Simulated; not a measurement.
p-channel MOS with a buried SiGe layer: buried and surface channels: two steps of the calculation.

Gate, insulator, undoped silicon cap (tc), undoped SiGe layer (tw), n-type body with full ionisation. One permittivity for all semiconductor layers. u is the upward band bending at the top of the SiGe layer, where the buried holes p2 sit as a sheet; the surface holes p1 sit at the insulator. Each sheet is one two-dimensional band: p = D Vt ln(1 + exp(eta)), D = m m0 q/(pi hbar^2). E0 = Eg - Vt ln(Nc/Nd) is the height of the Fermi level above the valence edge in the neutral body. Cox = eps0 eox/tox.

Inputs (values chosen for the exercise); band and dielectric values close to those of silicon: temperature T = 300 K; band gap Eg = 1.12 eV; relative permittivity eps_r = 11.9; conduction-band density of states at T Nc = 2.76e19 cm^-3; relative permittivity of the gate insulator (close to zirconium oxide) eox = 24.8; insulator thickness tox = 3.9 nm; donor density of the body below the channel Nd = 6.1e16 cm^-3; flat-band voltage Vfb = 0.9 V; germanium fraction of the buried layer x = 0.56; valence-band offset per unit of x kv = 0.84 eV; silicon cap thickness tc = 3.2 nm; thickness of the SiGe layer tw = 10.6 nm; density-of-states mass of holes at the surface m1 = 0.46 m0; density-of-states mass of holes in the SiGe m2 = 0.38 m0; hole mobility at the surface u1 = 74 cm^2/(V s); hole mobility in the SiGe u2 = 150 cm^2/(V s); quantisation energy, taken equal in both channels Eq = 0.04 eV; gate voltage Vg = -0.3 V.

Constants: q = 1.602176634e-19 C, kB = 1.380649e-23 J/K, hbar = 1.054571817e-34 J s, m0 = 9.1093837015e-31 kg, Vt = kB T/q, eps0 = 8.8541878128e-14 F/cm where lengths are in cm. Results are converted to the units shown.

Task 1. New u. Depletion below the SiGe: u - Vt = q Nd W^2/(2 eps0 eps_r) + q Nd W tw/(eps0 eps_r); N_dep = Nd W; eta2 = (u + kv x - Eq - E0)/Vt; us = u + q (N_dep + p2) tc/(eps0 eps_r); eta1 = (us - Eq - E0)/Vt; Vg = Vfb - us - q (N_dep + p1 + p2)/Cox. Newton step u(new) = u - (Vg(u) - Vg)/s, s = dVg/du by central differences over 1e-6 V.

u after iteration 1 = 0.57841406 V

Give: W; N_dep; p2; us; p1; Vg(u); s; u after iteration 2.

Result 1.

W = 99.07 nm
N_dep = 6.043e11 cm^-2
p2 = 8.063e12 cm^-2
us = 1.000 V
p1 = 3.277e12 cm^-2
Vg(u) = -0.4401 V
s = -31.83
u after iteration 2 = 0.5740 V

Task 2. Hole sheets and mean mobility. Share p2/(p1 + p2); mean mobility (u1 p1 + u2 p2)/(p1 + p2); field in the cap q (N_dep + p2)/(eps0 eps_r).

converged u = 0.57243427 V

Give: p2; p1; share in the SiGe; mean mobility; field in the cap; drop across the cap.

Result 2.

p2 = 7.2610e12 cm^-2
p1 = 7.4882e11 cm^-2
share in the SiGe = 90.651 %
mean mobility = 142.89 cm^2/(V s)
field in the cap = 1.1955 MV/cm
drop across the cap = 0.38254 V

The drop across the cap is 0.813 of the offset kv x = 0.470 eV, so the surface is the shallower well for holes.

Range of the model: Fixed quantisation energies and sheet charges are rough: real levels rise with the field, and thin caps let the two channels merge.

Numbers from a small program (`OMP_NUM_THREADS=1 python calculate.py 2042060 2042061 out.jsonl`; about 0.03 s on one thread of a shared Intel Xeon 2.30GHz).
